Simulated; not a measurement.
Inside a calculation. Model: image-sensor pixel with a pinned photodiode, signal and noise.

A small program, `OMP_NUM_THREADS=1 python calculate.py 2630132 2630133 out.jsonl`; Intel Xeon 2.30GHz, shared host, one thread, about 0.01 s. Printed values are rounded.

A buried n layer between a heavily doped p+ surface layer and a p layer is emptied into a floating diffusion, read through a source follower with correlated double sampling (reset noise cancelled). One-dimensional abrupt junctions; no blooming, lag or crosstalk.

Values chosen for this exercise; material values close to those of silicon: temperature T = 313 K; band gap Eg = 1.1 eV; relative permittivity of the semiconductor eps_r = 11.7; conduction-band density of states at T Nc = 2.99e19 cm^-3; valence-band density of states at T Nv = 2.87e19 cm^-3; photodiode area A = 17 um^2; doping of the buried n layer Nn = 1.3e17 cm^-3; thickness of that layer a = 190 nm; doping of the p layer below Np = 6e15 cm^-3; built-in voltage Vb = 0.8 V; floating-diffusion capacitance Cf = 1.3 fF; usable swing of the floating diffusion dV = 1 V; source-follower gain As = 0.88; read noise at the output vn = 97 uV; absorption coefficient (light near 500 nm) al = 1.15 1/um; optical loss before the silicon Rf = 0.3; dead layer x1 = 0.08 um; depth of collection x2 = 2.5 um; generation lifetime tg = 0.0047 s; depleted depth Wd = 1.4 um; diffusion dark flux per ni^2 Jd = 1.1e7 x 1e-20 cm^4/s; gain non-uniformity pr = 0.6 %; exposure ti = 5 ms; photons on the photodiode per exposure Ph = 120.

Constants: q = 1.602176634e-19 C, kB = 1.380649e-23 J/K, Vt = kB T/q, eps0 = 8.8541878128e-14 F/cm where lengths are in cm. Results are converted to the units shown.

## Pinning voltage and diode capacity

With k = 1 + Nn/Np, the two depletion regions meet at depth x = a sqrt(k)/(1 + sqrt(k)) from the p+ side; pinning voltage Vp = q Nn x^2/(2 eps0 eps_r) - Vb. Electrons in the diode at zero bias: Nn A [a - x0 (1 + 1/sqrt(k))], x0 = sqrt(2 eps0 eps_r Vb/(q Nn)).

k = 22.6667
x = 157.019 nm
Vp = 1.67854 V
diode capacity = 1.81342e5 electrons

## Full well, conversion gain and read noise

Floating-diffusion limit Cf dV/q; full well FW is the smaller of the two; conversion gain CG = q As/Cf; read noise in electrons vn/CG. Reset noise sqrt(kB T Cf)/q is listed for comparison.

floating-diffusion limit = 8113.96 electrons
FW = 8113.96 electrons
CG = 108.455 uV/electron
read noise = 0.894380 electrons
reset noise = 14.7936 electrons

The floating diffusion limits the full well. Without double sampling the reset noise would be 16.5 times the read noise.

## Quantum efficiency and dark current

QE = (1 - Rf)[exp(-al x1) - exp(-al x2)]. ni = sqrt(Nc Nv) exp(-Eg/(2 Vt)), Eg in volts; dark rates ni Wd A/tg (generation) and Jd ni^2 A (diffusion).

QE = 0.598982
ni = 4.08259e10 cm^-3
generation rate = 206.736 electrons/s
diffusion rate = 31.1684 electrons/s

Of the light that enters, 8.8 % is lost in the dead layer and 5.6 % passes the collecting depth.

## Noise budget

Signal S = QE Ph; variance = S + dark rate x ti + (read noise)^2 + (pr S)^2; SNR = 20 log10(S/noise); dynamic range 20 log10(FW/noise at S = 0).

S = 71.8779 electrons
variances (electrons^2): photon shot 71.8779, dark shot 1.18952, read 0.799915, non-uniformity 0.185991
noise = 8.60542 electrons
SNR = 18.4365 dB
dynamic range = 75.1974 dB

The largest part, 97.1 % of the variance, is photon shot noise.
